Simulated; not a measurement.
Inside a calculation. Model: liquidus of a compound AB in a simple-solution melt, liquid-phase epitaxy and vapour pressures. Computed by a small Python program that keeps every step. Command: `OMP_NUM_THREADS=1 python calculate.py 3000101 3000102 out.jsonl liq35 walk`. One thread of a shared host (Intel(R) Xeon(R) Processor @ 2.30GHz), about 0.04 s of CPU time with the checks. Intermediate numbers are printed to about 7 digits and carried at full precision; extremes and crossings named in words are read from the listed rows.

x is the atom fraction of B in the melt. The melt is a simple solution: R T ln gamma_B = W (1 - x)^2, R T ln gamma_A = W x^2, W = a + b T. The solid AB is stoichiometric.

Inputs (values chosen for the exercise, modelled on GaP for the melt):

| quantity | value | unit |
|---|---|---|
| melting point T_F | 1740 | K |
| entropy of fusion S_F | 69.7 | J/(mol K) |
| interaction a | 12 | kJ/mol |
| interaction slope b | -19.1 | J/(mol K) |
| saturation temperature T | 1440 | K |
| step dT | 7 | K |
| cooling rate c | 1.2 | K/min |
| growth time t | 6.3 | min |
| diffusivity in the melt D | 2.3e-05 | cm^2/s |
| molar volume of the melt V_L | 12.5 | cm^3/mol |
| lattice constant a0 | 5.451 | angstrom |
| melt depth w | 9.8 | mm |
| heat of evaporation of A | 267 | kJ/mol |
| entropy of evaporation of A | 106 | J/(mol K) |
| heat of evaporation of B as (1/2) B2 | 99.7 | kJ/mol |
| entropy of evaporation of B as (1/2) B2 | 69.5 | J/(mol K) |

Growth programme: ramp cooling.

Constants: R = 8.314462618 J/(mol K); N_A = 6.02214076e+23 1/mol; k_B = 8.617333262e-05 eV/K.

## Solubility on the A-rich side

Liquidus (Vieland): f(x) = R T ln[4 x (1 - x)] + 2 W (1/2 - x)^2 + S_F (T_F - T) = 0. Newton steps with f' = (1 - 2x)[R T/(x (1 - x)) - 2 W], from the dilute estimate x = (1/4) exp[-(S_F (T_F - T) + W/2)/(R T)]; stop below 1e-13; f under 1e-6 shown as 0.

W = -15.504 kJ/mol

Newton steps:

| step | x | f (J/mol) | f' (J/mol) |
|---|---|---|---|
| 1 | 0.08330198 | 1.326494e+03 | 156509.1 |
| 2 | 0.07482647 | -6.925960e+01 | 173434.3 |
| 3 | 0.07522581 | -1.759650e-01 | 172554.5 |
| 4 | 0.07522683 | -1.139611e-06 | 172552.3 |
| 5 | 0.07522683 | 0 | 172552.3 |

solubility x = 0.07522683

The dilute estimate is 1.107 of the root. An ideal melt (W = 0) would dissolve x = 0.0457; the B-rich branch lies at 1 - x.

## Slope of the liquidus

dx/dT = -(df/dT)/f', df/dT = R ln[4 x (1 - x)] + 2 b (1/2 - x)^2 - S_F, f' = (1 - 2x)[R T/(x (1 - x)) - 2 W]. Concentrations: C_L = x N_A/V_L in the melt, C_S = 4/a0^3 in the solid; m = dT/dC_L.

dx/dT = 5.055166e-04 1/K

C_L = 3.624213e+21 1/cm^3

C_S = 2.469627e+22 1/cm^3

slope m = 4.106045e-20 K cm^3

apparent heat of solution k_B T^2 d ln x/dT = 1.200772 eV

## Layer thickness

Semi-infinite melt (Hsieh): step d = 2 dT sqrt(D t/pi)/(C_S m); ramp d = (4/3) c sqrt(D/pi) t^(3/2)/(C_S m); supercooling is their sum. A melt of depth w can give at most w (undercooling)/(C_S m).

thickness d = 5.229260 micrometre

largest thickness from this melt = 73.06219 micrometre

sqrt(D t)/w = 0.09514451

The layer uses 7 % of what the melt could give.

## Three programmes

The formulas are those given above.

Thickness (micrometre):

| t (min) | step | ramp | supercooling | sqrt(D t) (mm) |
|---|---|---|---|---|
| 0.2 | 1.29405 | 2.957838e-02 | 1.32363 | 0.166132 |
| 0.5 | 2.04608 | 1.169188e-01 | 2.16300 | 0.262679 |
| 1.0 | 2.89359 | 3.306964e-01 | 3.22429 | 0.371484 |
| 2.0 | 4.09216 | 9.353506e-01 | 5.02751 | 0.525357 |
| 5.0 | 6.47027 | 3.697298e+00 | 10.16757 | 0.830662 |
| 10.0 | 9.15035 | 1.045754e+01 | 19.60788 | 1.174734 |
| 20.0 | 12.94054 | 2.957838e+01 | 42.51892 | 1.661325 |

Step cooling goes as t^(1/2), ramp cooling as t^(3/2); they are equal at t = 3 dT/(2 c) = 8.75 min. The local exponent of their sum runs from 0.54 to 1.12. Rows with sqrt(D t) above about half the depth of 9.8 mm are overestimates.

## Vapour pressures and congruent evaporation

Over the A-rich liquidus: p_A = gamma_A (1 - x) exp(S_A/R - H_A/(R T)), p_B2 = [gamma_B x exp(S_B/R - H_B/(R T))]^2, in bar. Free evaporation is congruent while the A flux over this liquidus is at least the B flux; with A and B2 taken as equal in mass for the estimate, T_c solves p_A = 2 p_B2.

log10 p_A = -4.185367

log10 p_B2 = -3.181591

congruent temperature T_c = 1196.015 K

T is above T_c: in vacuum B leaves faster and droplets of A form unless a B flux is supplied.

## The liquidus

The formulas are those given above.

Solubility; ideal: W = 0; dilute: (1/4) exp[-(S_F (T_F - T) + W/2)/(R T)]:

| T (K) | x | ideal | dilute | W (kJ/mol) |
|---|---|---|---|---|
| 870 | 7.867676e-05 | 5.718492e-05 | 7.867847e-05 | -4.6170 |
| 1009 | 8.877315e-04 | 5.762212e-04 | 8.883083e-04 | -7.2719 |
| 1148 | 5.543472e-03 | 3.326300e-03 | 5.576318e-03 | -9.9268 |
| 1288 | 2.306331e-02 | 1.337072e-02 | 2.375832e-02 | -12.6008 |
| 1427 | 6.886069e-02 | 4.147480e-02 | 7.561295e-02 | -15.2557 |
| 1566 | 1.610470e-01 | 1.107652e-01 | 1.959395e-01 | -17.9106 |
| 1670 | 2.807288e-01 | 2.278394e-01 | 3.601653e-01 | -19.8970 |
| 1723 | 3.914271e-01 | 3.591254e-01 | 4.774822e-01 | -20.9093 |

x over the ideal value is 1.38 in the first row and 1.09 in the last, and lies between 1.09 and 1.72: W > 0 lowers the solubility and W < 0 raises it, by about exp(-W/(2 R T)) when dilute. The dilute form is within 5 % in 4 of the eight rows. Near T_F the liquidus closes as a parabola about x = 1/2.

Checks made by the program: x against bracketed root finding (relative difference below 1e-10).
